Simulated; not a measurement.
Changing the electron mass m_e: heavy doping: band filling, gap narrowing, band tails and the effective intrinsic density. Computed by a small Python program. Command: `OMP_NUM_THREADS=1 python calculate.py 3003254 3003255 out.jsonl gapnarrow sweep`. One thread of a shared host (Intel(R) Xeon(R) Processor @ 2.30GHz), about 0.03 s of CPU time with the checks.

An n-type crystal above its Mott density, with all dopants ionised: n = N_D - N_A, ionised centres N_I = N_D + N_A. Valleys are taken as spherical with mass m_e.

Inputs (values chosen for the exercise, modelled on ZnO):
```
quantity                      value   unit
gap E_g                        3.41     eV
valleys M_c                       1      -
hole mass m_h                   0.8    m_0
dielectric constant eps        8.39      -
donor density N_D           2.8e+19  cm^-3
compensation ratio N_A/N_D      0.3      -
temperature T                   300      K
```

Conduction band: parabolic.

Constants: a_0 = 0.529177210903 angstrom; Ry = 13.605693123 eV; k_B = 8.617333262e-05 eV/K; hbar^2/(2 m_0) = 3.80998212 eV angstrom^2; e = 1.602176634e-19 C; eps_0 = 8.8541878128e-12 F/m; e^2/(4 pi eps_0) = 14.39964548 eV angstrom.

Method:
- n = N_D (1 - ratio); Ry* = Ry m_e/eps^2, a* = a_0 eps/m_e; r_s = (3/(4 pi n))^(1/3)/a*; k_F = (3 pi^2 n/M_c)^(1/3); Mott density (0.26/a*)^3.
- n = M_c (1/(2 pi^2)) (m_e/(hbar^2/2m_0))^(3/2) int sqrt(E) f dE, f = 1/(1 + exp((E - E_F)/k_B T)); trapezoid rule in t = sqrt(E/k_B T), step 0.02 up to 12; E_F by bisection from the band edge.
- At T = 0, E_F = (hbar^2/2m_0) k_F^2/m_e; dn/dE_F uses f (1 - f)/k_B T in place of f.
- Screening: q^2 = (e/(eps eps_0)) dn/dE_F. Exchange lowers the conduction band by (1/pi) k_F e^2/(4 pi eps_0 eps) (T = 0 Hartree-Fock at k_F, taken as a rigid shift). Screening raises the valence band by (q/2) e^2/(4 pi eps_0 eps) (static Coulomb hole). The narrowing is the sum; electron correlation and carrier-ion shifts are left out. Root-mean-square potential of randomly placed ions: V_rms = (e^2/(4 pi eps_0 eps)) sqrt(2 pi N_I/q).
- Absorption edge of a direct gap, from the valence band at k_F (T = 0 value) to the Fermi level: E_g - narrowing + E_F + (hbar^2/2m_0) k_F^2/m_h, k_F = (3 pi^2 n)^(1/3); the shift is the edge less E_g. n p/n_i^2 = exp(narrowing/k_B T) x (n/N) exp(-E_F/k_B T), N being the limit of n exp(-E_F/k_B T) far below the edge (taken at E_F = -12 k_B T); apparent narrowing = k_B T ln(n p/n_i^2).

One run for each value; columns: (1) electron mass m_e (m_0); (2) E_F above the band edge (meV); (3) gap narrowing (meV); (4) screening length 1/q (angstrom); (5) apparent narrowing (meV):
```
(1)       (2)     (3)     (4)      (5)
0.088  299.38   84.82  21.864  -126.70
0.110  238.66   89.37  19.592   -70.08
0.190  135.32  102.46  15.083    25.16
0.240  104.96  108.78  13.576    52.77
0.320   75.12  116.83  12.043    79.50
0.410   54.34  123.66  10.989    97.50
```

Give the missing row, electron mass m_e (m_0) = 0.150.

Computed row; columns: (1) electron mass m_e (m_0); (2) E_F above the band edge (meV); (3) gap narrowing (meV); (4) screening length 1/q (angstrom); (5) apparent narrowing (meV):
```
(1)       (2)    (3)     (4)    (5)
0.150  173.49  96.47  16.859  -9.84
```

Interpolating between the two neighbouring rows (linearly) misses most in apparent narrowing (meV), by 130 %. Over the rows, E_F above the band edge (meV) falls from 299 to 54.3 (exponent d ln y / d ln x -1.0 between the first rows and -1.3 between the last); gap narrowing (meV) rises from 84.8 to 124 (exponent d ln y / d ln x between 0.23 and 0.26); screening length 1/q (angstrom) falls from 21.9 to 11.0 (exponent d ln y / d ln x -0.49 between the first rows and -0.37 between the last). At the low end the exponent of E_F above the band edge is -1.02, close to -1: the exponent of E_F = hbar^2 k_F^2/2m.  Left out: 0.530 (the density is below the Mott density).

Caution (rows 0.0880, 0.110, 0.150, 0.190): the screening length is well below a*, where static Thomas-Fermi screening overstates the Coulomb hole. Caution (rows 0.240, 0.320, 0.410): r_s is above 1.2, where these high-density terms are rough. Caution (rows 0.320, 0.410): V_rms exceeds both E_F and k_B T, so band tails reshape the edge.

Extremes, crossings and ranges named in words are read from the listed rows.
